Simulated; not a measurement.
From radius r back to oxygen concentration C0: diffusion-limited precipitation (Ham) of oxygen in silicon, with curvature and internal gettering. Computed by a small Python program. Command: `OMP_NUM_THREADS=1 python calculate.py 3012211 3012212 out.jsonl oxyprecip inv`. One thread of a shared host (Intel(R) Xeon(R) Processor @ 2.30GHz), about 0.04 s of CPU time with the checks.

N equal spheres grow from a supersaturated solution; each draws the steady flux of an isolated sphere, and the matrix concentration C falls as they grow.

Inputs (values chosen for the exercise, modelled on interstitial oxygen and iron in Czochralski silicon):

| quantity | value | unit |
|---|---|---|
| solubility prefactor | 1.1e+23 | 1/cm^3 |
| solubility energy | 1.53 | eV |
| diffusion prefactor | 0.12 | cm^2/s |
| diffusion energy | 2.52 | eV |
| oxygen density in the precipitate C_p | 4.6e+22 | 1/cm^3 |
| interface energy gamma | 0.43 | J/m^2 |
| precipitate density N | 7e+09 | 1/cm^3 |
| starting radius r0 | 3.8 | nm |
| temperature T | 950 | C |
| time t | 1.1 | h |

Constants: k_B = 8.617333262e-05 eV/K; k_B = 1.380649e-23 J/K.

Method:
- C* and D are prefactor x exp(-energy/(k_B T)); S = C0/C*; capillary length l = 2 gamma/(C_p k_B T); critical radius r_c = l/ln S (strain ignored).
- Temperatures in kelvin are T(C) + 273.15.
- dr/dt = D (C - C* exp(l/r))/(C_p r), C = C0 - (4 pi/3) N C_p (r^3 - r0^3), integrated adaptively (tolerance 1e-10); oxygen precipitated = C0 - C, its share of the excess = (C0 - C)/(C0 - C*).

Task: A run gave the result below. Find the oxygen concentration C0, known to lie between 7e+17 and 1.7e+18 1/cm^3.

radius r = 9.696959 nm

Result:

Each step takes the trial c = (a f_b - b f_a)/(f_b - f_a), f being the result less the target and a, b, c the logarithms of the listed values; c replaces end b, the old b replaces a if the sign of f changed, and otherwise f_a is halved.

Scan of the range:

| oxygen concentration C0 (1/cm^3) | radius r (nm) |
|---|---|
| 7.00e+17 | 8.2852 |
| 8.12e+17 | 8.8464 |
| 9.41e+17 | 9.4511 |
| 1.09e+18 | 10.1043 |
| 1.26e+18 | 10.8009 |
| 1.47e+18 | 11.6035 |
| 1.70e+18 | 12.4228 |

False position (Illinois rule, in the logarithm of the input) inside the bracket:

| step | end a | end b | trial | radius r (nm) |
|---|---|---|---|---|
| 1 | 9.41000e+17 | 1.09000e+18 | 9.94525e+17 | 9.69088 |
| 2 | 1.09000e+18 | 9.94525e+17 | 9.95867e+17 | 9.69681 |
| 3 | 1.09000e+18 | 9.95867e+17 | 9.95932e+17 | 9.69710 |
| 4 | 9.95867e+17 | 9.95932e+17 | 9.95900e+17 | 9.69696 |

Radius r rises at every point of a 13-point scan of the range (every second point is shown), so one value fits; it is bracketed by 9.41e17 and 1.09e18. Answer: oxygen concentration C0 = 9.959e17 1/cm^3.
